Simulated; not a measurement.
## Repeaters on a long line

k repeaters of size h (resistance R0/h, input and output capacitance h C0 each) cut the line into k parts: t = k [0.69 (R0/h)(c Lr/k + 2 h C0) + 0.38 r c (Lr/k)^2 + 0.69 r (Lr/k) h C0]. The best size is h = sqrt(R0 c/(r C0)) for any k. Switched capacitance c Lr + 2 k h C0.

Values chosen for this exercise: resistance of a unit repeater R0 = 21000 ohm; input capacitance of a unit repeater C0 = 0.047 fF; length of the long line Lr = 1300 um.

r = 354.299 ohm/um
c = 0.112758 fF/um

The same in every row: best h = 11.925.

Repeaters on a long line:
```
k    t at best h (ps)  t at h/2 (ps)  capacitance at best h (fF)  capacitance at h/2 (fF)
1               26014          26103                      147.71                   147.15
21             1606.6         1695.6                      170.12                   158.36
41             1037.8         1126.9                      192.54                   169.56
69             822.05         911.10                      223.93                   185.26
103            745.62         834.68                      262.04                   204.31
137            730.11         819.17                      300.15                   223.37
192            751.38         840.44                      361.80                   254.19
274            823.08         912.14                      453.72                   300.15
412            979.68         1068.7                      608.41                   377.50
```

The delay goes from 26000 through a minimum of 730 (at k = 137 among the rows listed) to 980 ps; the continuous optimum is k = Lr sqrt(0.38 r c/(1.38 R0 C0)) = 137. At the best row, halving their size costs 12.2 % in delay and saves 25.6 % of the switched capacitance.

A small program, about 0.01 s, one thread, Intel Xeon 2.30GHz (shared host): `OMP_NUM_THREADS=1 python calculate.py 2100039 2100040 out.jsonl`
